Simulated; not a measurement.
Inside a calculation. Model: speciation in dilute and buffered hydrofluoric acid, oxide etch rate and bath loading. Computed by a small Python program that keeps every step. Command: `OMP_NUM_THREADS=1 python calculate.py 3121406 3121407 out.jsonl hfetch walk`. One thread of a shared host (Intel(R) Xeon(R) Processor @ 2.30GHz), about 0.01 s of CPU time with the checks. Intermediate numbers are printed to about 6 digits and carried at full precision; extremes and crossings named in words are read from the listed rows.

Concentrations stand for activities, NH4+ and Cl- are spectators, and water ionisation is neglected. H, F and HF2 denote the ions H+, F- and HF2-. The base temperature is 298 K.

Inputs (values chosen for the exercise, of the order of those for thermal oxide at room temperature):
```
quantity                            value            unit
HF added                             0.26           mol/L
NH4F added                           0.14           mol/L
HCl added                               0           mol/L
K1 = [H][F]/[HF]                 0.000743           mol/L
K2 = [HF2]/([HF][F])                 4.19           L/mol
K3 = [H2F2]/[HF]^2                   2.64           L/mol
rate constant of neutral HF k_a        11  nm L/(min mol)
rate constant of HF2 k_b               60  nm L/(min mol)
activation energy                    0.34              eV
temperature error                     1.8               K
oxide removed per wafer               140              nm
wafer diameter                         20              cm
bath volume                            40               L
wafers processed                      100               -
```

Constants: k_B = 8.617333262e-05 eV/K.

## One trial

Fluoride balance: [HF] + [F] + 2 [HF2] + 2 [H2F2] = HF added + NH4F added. Acid balance: [H] + [HF] + [HF2] + 2 [H2F2] = HF added + HCl added. For a trial [H], [HF] = [H][F]/K1, and the fluoride balance is a quadratic in [F]. Take pH = 3. The residual is the left side of the acid balance less the right.

[F] = 0.0932506 mol/L

[HF] = 0.125506 mol/L

[HF2] = 0.0490376 mol/L

[H2F2] = 0.0415843 mol/L

residual = -0.00128819 mol/L

The residual is negative, so the pH lies below 3.

## Bisection in pH

Ten halvings of the interval from -1 to 7; a positive residual moves the lower end up.

Steps:
```
step        low  high  trial pH  residual (mol/L)
1     -1.000000     7   3.00000      -1.28819e-03
2     -1.000000     3   1.00000       2.37365e-01
3      1.000000     3   2.00000       1.25644e-01
4      2.000000     3   2.50000       7.77651e-02
5      2.500000     3   2.75000       4.21033e-02
6      2.750000     3   2.87500       2.12026e-02
7      2.875000     3   2.93750       1.01250e-02
8      2.937500     3   2.96875       4.45601e-03
9      2.968750     3   2.98438       1.59275e-03
10     2.984375     3   2.99219       1.54419e-04
```

## Equilibrium

The root is refined to 1e-13 in pH = -log10 [H].

pH = 2.99302

[F] = 0.0922492 mol/L

[HF] = 0.126168 mol/L

[HF2] = 0.0487670 mol/L

[H2F2] = 0.0420244 mol/L

The largest share of the fluorine, 32 %, is in HF.

## Etch rate

Rate = k_a ([HF] + 2 [H2F2]) + k_b [HF2], an empirical two-term form. Time = oxide/rate; a temperature error changes the rate by exp((E_a/k_B)(1/298 - 1/(298 + error))) - 1.

etch rate = 5.23840 nm/min

share of HF2 in the rate = 55.8571 %

etch time = 1603.54 s

rate change from the temperature error = 8.27383 %

## Trading HF for NH4F at fixed fluoride

Total fluoride is held at HF + NH4F added, without HCl; x is the share added as HF.

Against x:
```
x          pH  [F] (mol/L)  [HF] (mol/L)  [HF2] (mol/L)  rate (nm/min)
0.05  4.80641     0.368084      0.007737      0.0119318        0.80449
0.15  4.22410     0.308106      0.024752      0.0319537        2.22507
0.30  3.76062     0.228899      0.053461      0.0512742        3.83053
0.40  3.52351     0.183448      0.073964      0.0568519        4.54245
0.50  3.30841     0.143448      0.094907      0.0570434        4.98972
0.60  3.09965     0.108256      0.115828      0.0525389        5.20566
0.75  2.76310     0.063048      0.146412      0.0386777        5.17623
0.90  2.30120     0.025978      0.174748      0.0190205        4.83703
1.00  1.79987     0.008851      0.188845      0.0070031        4.56876
```

[HF2] is largest at x = 0.5 and the rate at x = 0.6 among these rows; HF2 needs both HF and F. At its best the mixture etches 1.14 times as fast as HF alone.

## Bath loading

Loading: SiO2 + 6 HF -> 2 H + SiF6(2-) + 2 H2O. With y mol/L of oxide dissolved, 6 y of fluoride is bound and 4 y of acid is used up: the balances use fluoride - 6 y and acid - 4 y. y = wafers x area x thickness x 0.03745 mol/cm^3/volume, one face of each wafer.

oxide dissolved y = 0.411784 mmol/L

pH after loading = 2.99293

rate after loading = 5.19982 nm/min

change of the rate = -0.736571 %

Checks made by the program: charge balance [H] + [NH4] = [F] + [HF2] + [Cl] (relative difference below 1e-10).
